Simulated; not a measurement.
Changing the valence weight f_v of the site orbital: deep trap from a strong local potential in a two-band host (Koster-Slater model with semi-elliptic bands). Computed by a small Python program. Command: `OMP_NUM_THREADS=1 python calculate.py 3028019 3028020 out.jsonl deeptrap sweep`. One thread of a shared host (Intel(R) Xeon(R) Processor @ 2.30GHz), about 0.02 s of CPU time with the checks.

The valence band spans -2 W_v to 0 and the conduction band E_g to E_g + 2 W_c. The orbital at the impurity site has weight f_v in the valence band and 1 - f_v in the conduction band, each spread as a semi-ellipse (2/(pi W^2)) sqrt(W^2 - x^2) about the band centre. The impurity adds U to this orbital. Spin is left out.

Inputs (values chosen for the exercise, with a gap close to that of GaP): gap E_g = 2.27 eV; half-width of the valence band W_v = 4 eV; half-width of the conduction band W_c = 4.3 eV; impurity potential U = 37.6 eV.

Impurity: repulsive, acceptor-like.

Method:
- In the gap G(E) = f_v (2/W_v^2)[x - sqrt(x^2 - W_v^2)] - (1 - f_v)(2/W_c^2)[y - sqrt(y^2 - W_c^2)], x = E + W_v, y = E_g + W_c - E.
- G falls across the gap from G(0) to G(E_g). A repulsive U binds if U > 1/G(0), an attractive one if U < 1/G(E_g); the vacancy level (U infinite) solves G(E) = 0 (bisection).
- The trap level solves G(E) = 1/U (bisection). With D = -dG/dE = D_v + D_c, D_v = f_v (2/W_v^2)[x/sqrt(x^2 - W_v^2) - 1] and D_c = (1 - f_v)(2/W_c^2)[y/sqrt(y^2 - W_c^2) - 1], the weight on the impurity orbital is 1/(U^2 D) and the conduction-band character is D_c/D.

One run for each value; columns: (1) valence weight f_v of the site orbital; (2) vacancy level (eV); (3) trap level E_t (eV); (4) repulsive threshold (eV); (5) attractive threshold (eV):
```
(1)      (2)     (3)     (4)          (5)
0.33  0.1948  0.0385  20.468  -3.9657e+00
0.38  0.4542  0.2004  12.118  -4.5477e+00
0.43  0.7579  0.4389   8.607  -5.3297e+00
0.48  1.0814  0.7240   6.673  -6.4366e+00
0.52  1.3424  0.9731   5.656  -7.7191e+00
0.57  1.6579  1.2984   4.752  -1.0279e+01
0.62  1.9428  1.6244   4.096  -1.5381e+01
0.67  2.1671  1.9301   3.600  -3.0535e+01
0.72  2.2700  2.1763   3.211  -2.0684e+03
```

Over the rows, vacancy level (eV) rises from 0.195 to 2.27 (exponent d ln y / d ln x 6.0 between the first rows and 0.64 between the last); trap level E_t (eV) rises from 0.0385 to 2.18 (exponent d ln y / d ln x 12 between the first rows and 1.7 between the last); repulsive threshold (eV) falls from 20.5 to 3.21 (exponent d ln y / d ln x -3.7 between the first rows and -1.6 between the last). More valence weight in the site orbital pushes the zero of G, the vacancy level, up the gap. Left out: 0.280 (the potential is below the binding threshold).

Extremes, crossings and ranges named in words are read from the listed rows.
